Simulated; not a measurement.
What moves the results: Boltzmann transport in a parabolic band with a power-law relaxation time. A value that a table varies takes the place of the one given here.

F_j(eta) = (1/Gamma(j + 1)) integral_0^infinity x^j dx/(1 + exp(x - eta)), which tends to exp(eta) for eta << 0.

n = N F_1/2(eta) with N = 2 (m kB T/(4 pi c))^(3/2) with c = hbar^2/2m0, in 1/angstrom^3; times 1e24 for 1/cm^3, m = md.

tau = tau0 x^r with x = E/kT. With K_j = Gamma(j + 1) F_j(eta): <tau> = tau0 (r + 3/2) K_(r+1/2)/((3/2) K_(1/2)); mu = <tau>/(mc m0/e), m0/e = 5.685630e-12 kg/C; Hall factor rH = (3/2) K_(1/2) (2r + 3/2) K_(2r+1/2)/((r + 3/2) K_(r+1/2))^2; Seebeck S = -(kB/e) [(r + 5/2) K_(r+3/2)/((r + 3/2) K_(r+1/2)) - eta]; Lorenz number L = (kB/e)^2 [(r + 7/2) K_(r+5/2)/((r + 3/2) K_(r+1/2)) - ((r + 5/2) K_(r+3/2)/((r + 3/2) K_(r+1/2)))^2]; kB/e in V/K. Valley anisotropy is left out of rH.

Constants: hbar^2/2m0 = 3.80998211 eV angstrom^2; kB = 8.617333262e-05 eV/K.

Parameters, chosen for this exercise (masses near those of SiC; tau0 is set for a mobility of the usual size at this n, kL is a free input; freeze-out and phonon drag, which matter near 77 K, are left out; the results hold for these values, not for the real material): md = 0.768 m0 (density-of-states mass); mc = 0.3666 m0 (conductivity mass); tau0 = 12 fs (tau at E = kT); r = -0.5 (exponent of tau); T = 500 K; kL = 3.9 W/(m K) (lattice thermal conductivity); ta = 150 fs (acoustic tau at E = kT and 300 K); ti = 67 fs (impurity tau at E = kT and 300 K); n = 1.4e+20 1/cm^3 (electron density).

## Doping: the thermoelectric optimum

tau0 is held fixed. sigma = e n mu with e = 1.602176634e-19 C; ZT = S^2 sigma T/(kL + L sigma T).

Results:
```
n (1/cm^3)    eta  mu (cm^2/(V s))  sigma (S/cm)     rH  S (microvolt/K)  L (1e-8)  S^2 sigma (mW/(m K^2))     ZT
4.0e+17     -4.51             43.2          2.77  1.177             -561     1.487                  0.0872  0.011
1.0e+18     -3.58             43.1          6.91  1.176             -482     1.490                   0.161  0.021
4.0e+18     -2.17             42.6          27.3  1.171             -364     1.505                   0.362  0.046
1.0e+19     -1.19             41.7          66.8  1.160             -287     1.534                   0.550  0.070
2.0e+19     -0.40             40.2           129  1.145             -230     1.580                   0.685  0.086
4.0e+19      0.48             37.8           242  1.121             -177     1.661                   0.758  0.092
9.0e+19      1.75             33.5           483  1.083             -121     1.823                   0.702  0.081
2.0e+20      3.52             27.9           896  1.045              -76     2.045                   0.516  0.054
4.0e+20      5.84             23.0      1.47e+03  1.022              -48     2.233                   0.342  0.031
9.0e+20     10.19             17.8      2.57e+03  1.008              -28     2.366                   0.199  0.014
```

|S| falls by 197 microvolt/K from the first to the third row (198 a decade in the non-degenerate range; holes, which count near the intrinsic density, and non-parabolicity are left out). The power factor peaks at 4e+19 1/cm^3 of those listed (eta = 0.48, S = -177); ZT is largest at 4e+19 1/cm^3 (eta = 0.48). mu changes by a factor 0.41 over the table and rH goes from 1.177 to 1.008. A real tau0 would fall with doping.

## The scattering mechanism

eta = 2.64490

Same eta for each exponent.

Results:
```
r                                     mechanism  <tau>/tau0     rH  S (microvolt/K)  L (1e-8 W ohm/K^2)
-0.5                           acoustic phonons       0.530  1.061            -94.3               1.941
0.0                  a constant relaxation time       1.000  1.000           -124.9               2.085
0.5   polar optical or piezoelectric scattering       1.981  1.043           -154.5               2.264
1.5                          ionised impurities       8.793  1.387           -213.7               2.721
```

From r = -1/2 to 3/2 |S| grows by 119.5 microvolt/K, against 2 kB/e = 172.3 in the non-degenerate limit: scattering that favours fast electrons raises the mean energy carried. rH is 1 only for constant tau and reaches 1.387 for r = 3/2; L spans 1.941 to 2.721 against the metallic 2.443.

## Mobility against temperature (two scattering mechanisms together, and the Matthiessen rule)

Non-degenerate electrons. 1/tau(x) = x^(1/2)/tA + 1/(tI x^(3/2)), x = E/kT, with tA = ta (T/300)^(-3/2) and tI = ti (T/300)^(3/2) (the screening logarithm is held fixed). <tau> = integral x^(3/2) tau exp(-x) dx/Gamma(5/2); mu = <tau>/(mc m0/e), m0/e = 5.685630e-12 kg/C. Matthiessen: 1/mu = 1/muA + 1/muI with <tau>A = tA Gamma(2)/Gamma(5/2), <tau>I = tI Gamma(4)/Gamma(5/2).

rH = <tau^2>/<tau>^2. ta and ti are inputs of their own, not tied to tau0.

Mobilities (cm^2/(V s)):
```
T (K)  acoustic  impurity  Matthiessen  exact     rH  Matthiessen/exact
40     1.11e+04      70.6         70.2   69.2  1.875              1.014
60     6.05e+03       130          127    122  1.772              1.045
80     3.93e+03       200          190    174  1.644              1.093
120    2.14e+03       367          313    256  1.412              1.222
160    1.39e+03       565          402    300  1.256              1.340
220         862       911          443    312  1.129              1.421
300         541  1.45e+03          394    283  1.058              1.392
400         352  2.23e+03          304    234  1.031              1.299
550         218  3.60e+03          206    173  1.034              1.190
```

The exact mobility peaks at 220 K of those listed. The two mechanisms are equal between 160 and 220 K. The rule overestimates everywhere, most at 220 K (by 42 %), since impurities stop the slow electrons and phonons the fast ones. rH runs between 1.031 and 1.875; the pure limits are 1.178 and 1.933, and the mixture dips below both, since the opposite energy slopes of the two rates leave tau nearly constant. Polar optical phonons, left out, lower real mobilities once kT nears a fraction of their energy (above about 100 K in GaAs, 200 K in GaN or SiC).

## What moves the coefficients

sigma = e n mu with e = 1.602176634e-19 C; ZT = S^2 sigma T/(kL + L sigma T). Each row changes one parameter from the base and keeps the others.

Results:
```
case                mu (cm^2/(V s))  sigma (S/cm)  S (microvolt/K)      ZT
base                          30.50         684.2            -94.3  0.0666
md = 0.998 m0                 33.16         743.7           -117.5   0.112
mc = 0.4766 m0                23.46         526.3            -94.3  0.0530
n = 2.8e+20 1/cm^3            25.51          1144            -61.1  0.0417
tau0 = 18 fs                  45.76          1026            -94.3  0.0932
kL = 1.95 W/(m K)             30.50         684.2            -94.3   0.116
T = 550 K                     31.50         706.5           -102.4  0.0878
```

The largest shifts from the base row, up to three for each result and ties (the steps differ in size, so this ranks the rows, not the parameters). mu (cm^2/(V s)): tau0 +15.3, mc -7.04, n -5.00; unchanged at the printed digits by kL. sigma (S/cm): n +460, tau0 +342, mc -158; unchanged at the printed digits by kL. S (microvolt/K): n +33.1, md -23.2, T -8.1; unchanged at the printed digits by mc, tau0 and kL. ZT: kL +0.0497, md +0.0454, tau0 +0.0265. The row for T keeps tau0 fixed; for phonon scattering tau0 itself falls as T rises.

Run: a small program, `OMP_NUM_THREADS=1 python calculate.py 1650622 1650623 out.jsonl`; Intel(R) Xeon(R) Processor @ 2.30GHz, one thread, shared host; about 0.01 s of CPU time with all checks.
